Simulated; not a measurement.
Ellingham lines: oxide stability, oxygen pressures, gas ratios and reactions at interfaces: one step, computed by a small program.

dG = dH - T dS with constant dH and dS, pure solids at unit activity unless said otherwise, pressures in bar. The gas reaction is 2 CO + O2 -> 2 CO2. Melting, changes of phase, lower oxides and carbides, which would bend or add lines, are left out.

Question. The gas buffer. log10 p(O2) of the gas = dG_gas/(R T ln 10) - 2 log10(ratio); an oxide is in equilibrium with the ratio log10 r* = (dG_gas - dG_oxide)/(2 R T ln 10).

Inputs (values chosen for the exercise, modelled on Ta2O5 (oxide 1) and SiO2 (oxide 2)): dH of the gas reaction = -565 kJ/mol O2; dS of the gas reaction = -174 J/(mol K); temperature T = 1275 K; gas ratio supplied, reducing over oxidising = 27.

Reactions per mole of O2: 4/5 Ta + O2 -> oxide 1; Si + O2 -> oxide 2. Gas buffer: CO/CO2.

dG of oxide 1 = -601.5 kJ/mol O2

dG of oxide 2 = -675.95 kJ/mol O2

Constants: R = 8.314462618 J/(mol K).

Give: dG of the gas reaction; log10 p(O2) of the gas; log10 r* of oxide 1; log10 r* of oxide 2.

Answer.

dG of the gas reaction = -343.15 kJ/mol O2

log10 p(O2) of the gas = -16.92

log10 r* of oxide 1 = 5.292

log10 r* of oxide 2 = 6.817
